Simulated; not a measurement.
Inside a calculation. Model: low-temperature mobility of a two-dimensional electron gas with static screening. Computed by a small Python program that keeps every step. Command: `OMP_NUM_THREADS=1 python calculate.py 3001911 3001912 out.jsonl twodeg walk`. One thread of a shared host (Intel(R) Xeon(R) Processor @ 2.30GHz), about 0.01 s of CPU time with the checks. Intermediate numbers are printed to about 7 digits and carried at full precision; extremes and crossings named in words are read from the listed rows.

One subband is filled, the gas is degenerate and scatters at the Fermi circle; one permittivity serves on both sides of the interface. All formulas are in SI units, masses times m_0. Piezoelectric and polar phonons are left out, and n_s is taken as set by a gate, independent of N_i.

Inputs (values chosen for the exercise, modelled on a GaAs heterojunction):
```
quantity,value,unit
in-plane mass m,0.0674,m_0
mass across the layer m_z,0.0647,m_0
permittivity eps,13,-
valley degeneracy g_v,1,-
sheet density n_s,1.1e+13,1/cm^2
depletion charge N_d,5.2e+10,1/cm^2
roughness height Delta,0.47,nm
correlation length Lambda,1.2,nm
remote charge density N_i,5.8e+11,1/cm^2
distance d of the charges from the interface,7.2,nm
density rho,5320,kg/m^3
sound velocity v_l,5350,m/s
deformation potential D_A,11,eV
temperature T,20,K
```

Wave function: Fang-Howard. Roughness spectrum: Gaussian.

Constants: m_0 = 9.1093837015e-31 kg; e = 1.602176634e-19 C; eps_0 = 8.8541878128e-12 F/m; hbar = 1.054571817e-34 J s; k_B = 1.380649e-23 J/K.

## Fermi circle, screening and layer thickness

k_F = sqrt(2 pi n_s/g_v); E_F = hbar^2 k_F^2/(2 m); q_TF = g_v m e^2/(2 pi eps eps_0 hbar^2); Fang-Howard parameter b = [12 m_z e^2 (N_d + 11 n_s/32)/(eps eps_0 hbar^2)]^(1/3), mean depth 3/b; effective field F = e (N_d + n_s/2)/(eps eps_0).

k_F = 0.8313545 1/nm

E_F = 390.6930 meV

q_TF = 0.1959501 1/nm

b = 0.8161551 1/nm

mean depth = 3.675772 nm

effective field F = 0.7728012 MV/cm

q_TF/(2 k_F) = 0.12: screening is weak for back-scattering. Caution: E_F exceeds 100 meV in a band of small mass, where non-parabolicity and upper valleys, left out here, matter. Caution: E_F exceeds 1.1 (hbar^2 e^2 F^2/2 m_z)^(1/3), of the order of the first subband spacing (1.75 times that in a triangular well, less with self-consistent band bending), so a second subband may fill.

## The integrands at a few angles

Form factors with u = q/b: screening G(q) = [1 + 9u/8 + 3u^2/8]/(1 + u)^3, remote charge P(q) = exp(-q d)/(1 + u)^3. Dielectric function eps(q) = 1 + q_TF G(q)/q, with q = 2 k_F sin(theta/2). Roughness: <|U|^2> = (e F)^2 S(q), S = pi Delta^2 Lambda^2 exp(-q^2 Lambda^2/4). Remote charges: <|U|^2> = N_i [e^2 P(q)/(2 eps eps_0 q)]^2. The last two columns are (m/(pi hbar^3)) <|U|^2>/eps(q)^2.

Integrands (1e9/(s rad)):
```
theta (degrees),q (1/nm),G,eps(q),roughness,remote charges
5,0.072526,0.8543361,3.308226,232.821,4.407631e+03
15,0.217027,0.6534655,1.590003,992.830,1.077195e+02
30,0.430341,0.4764766,1.216957,1612.612,7.027950e-01
60,0.831355,0.3081914,1.072641,1730.087,1.411967e-04
90,1.175713,0.2338104,1.038968,1437.849,1.691769e-07
135,1.536143,0.1856954,1.023687,1041.754,2.096464e-10
180,1.662709,0.1730409,1.020393,906.287,2.125352e-11
```

## Interface roughness

1/tau_t = (m/(pi hbar^3)) int_0^pi (1 - cos theta) <|U|^2>/eps(q)^2 dtheta; the quantum rate 1/tau_q drops the factor (1 - cos theta); 200 Gauss-Legendre points in s with theta = pi s^2, s from 0 to 1; mu = e tau_t/m.

tau_t, roughness = 0.2749726 ps

tau_q, roughness = 0.2548586 ps

roughness mobility = 7175.480 cm^2/(V s)

tau_t/tau_q, roughness = 1.078922

k_F Lambda = 1.00: the roughness is short against the Fermi wavelength and scatters through large angles.

## Remote charges

The formulas are those given above.

tau_t, charges = 341.2924 ps

tau_q, charges = 0.7166226 ps

remote-charge mobility = 8906111 cm^2/(V s)

tau_t/tau_q, charges = 476.2512

With D = d + 3/b = 10.9 nm, k_F D = 9.04 and q_TF D = 2.13. When both are large, only small angles survive the factor exp(-2 q D) and tau_t/tau_q tends to (2 k_F D)^2, here 327; weak screening sharpens the forward peak, so the ratio is larger.

## Acoustic phonons

Unscreened deformation potential in equipartition: 1/tau = m D_A^2 k_B T I/(rho v_l^2 hbar^3), I = int |psi|^4 dz = 3 b/16 for the Fang-Howard function (used for both wave-function options); mu = e tau/m. Bloch-Grueneisen temperature T_BG = 2 hbar v_l k_F/k_B.

acoustic mobility = 578318.2 cm^2/(V s)

T_BG = 67.94585 K

Caution: T is below the Bloch-Grueneisen temperature T_BG, so equipartition fails: the acoustic mobility is only a lower bound and the acoustic share of 1/mu is overstated.

## All together

At the Fermi circle the rates add, so 1/mu is the sum; sheet resistance 1/(n_s e mu); mean free path hbar k_F mu/e; the quantum time adds the rates 1/tau_q, with the isotropic acoustic rate e/(m mu).

Mobilities:
```
process,mu (cm^2/(V s)),share of 1/mu (%)
roughness,7175.480,98.69591
remote charges,8906111,0.07951738
acoustic phonons,578318.2,1.224569
```

mobility mu = 7081.906 cm^2/(V s)

sheet resistance = 80.12107 ohm

mean free path = 387.5272 nm

Dingle ratio tau_t/tau_q = 1.455800

The largest single share of 1/mu (99 %) belongs to roughness: the field presses the gas against the interface, and the rate goes as F^2. The Dingle ratio of 1.46 marks mostly large-angle scattering.

Checks made by the program: angular integral against adaptive quadrature (relative difference below 1e-10).
